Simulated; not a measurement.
Competing polymorphs of an oxide film: bulk, surface, grain-boundary, dopant and field terms. From G(o) - G(m) back to grain radius R. Computed by a small Python program. Command: `OMP_NUM_THREADS=1 python calculate.py 3009140 3009141 out.jsonl polymorph inv`. One thread of a shared host (Intel(R) Xeon(R) Processor @ 2.30GHz), about 0.01 s of CPU time with the checks.

Phases: monoclinic m (reference), polar orthorhombic o, tetragonal t. Free energies per formula unit (f.u.); 1 J/m^2 x angstrom^3/nm = 6.241509 meV.

Inputs (values chosen for the exercise, of the order of those of hafnia and zirconia):
```
quantity,value,unit
energy of the polar phase o over m,61.2,meV/f.u.
energy of the tetragonal phase t over m,110,meV/f.u.
entropy of o over m,0.0038,meV/(f.u. K)
entropy of t over m,0.055,meV/(f.u. K)
surface energy of m,3.08,J/m^2
surface energy of o,2.34,J/m^2
surface energy of t,2.22,J/m^2
grain-boundary energy over surface energy,0.59,-
volume per formula unit Omega,34.9,angstrom^3
film thickness h,16,nm
temperature T,300,K
dopant content x,3.4,%
shift of o per % of dopant,-7.4,meV/f.u.
shift of t per % of dopant,-16,meV/f.u.
```

Geometry: columnar grains in a film.

Method. Bulk term b = H - T S + (shift) x, zero for m. The undoped bulk turns from m to t at T = H_t/S_t. Area per volume: A = 2/h + f_b/R (two free faces; the side wall 2/R is shared by two grains and carries f_b gamma); G = b + gamma Omega A.

Question. A run gave the result below. Find the grain radius R, known to lie between 11 and 43 nm.

G(o) - G(m) = 10.41216 meV/f.u.

Answer.

Each step takes the trial c = (a f_b - b f_a)/(f_b - f_a), f being the result less the target and a, b, c the logarithms of the listed values; c replaces end b, the old b replaces a if the sign of f changed, and otherwise f_a is halved.

Scan of the range:
```
grain radius R (nm),G(o) - G(m) (meV/f.u.)
11.0,6.1050
13.8,7.8593
17.3,9.2535
21.7,10.3682
27.3,11.2672
34.3,11.9781
43.0,12.5391
```

False position (Illinois rule, in the logarithm of the input) inside the bracket:
```
step,end a,end b,trial,G(o) - G(m) (meV/f.u.)
1,21.7000,27.3000,21.9451,10.4171
2,21.7000,21.9451,21.8997,10.4081
3,21.9451,21.8997,21.9200,10.4122
4,21.8997,21.9200,21.9200,10.4122
```

G(o) - G(m) rises at every point of a 13-point scan of the range (every second point is shown), so one value fits; it is bracketed by 21.7 and 27.3. Answer: grain radius R = 21.92 nm.

Caution: this is an equilibrium ranking; real films often keep the phase that nucleates first on cooling from t.
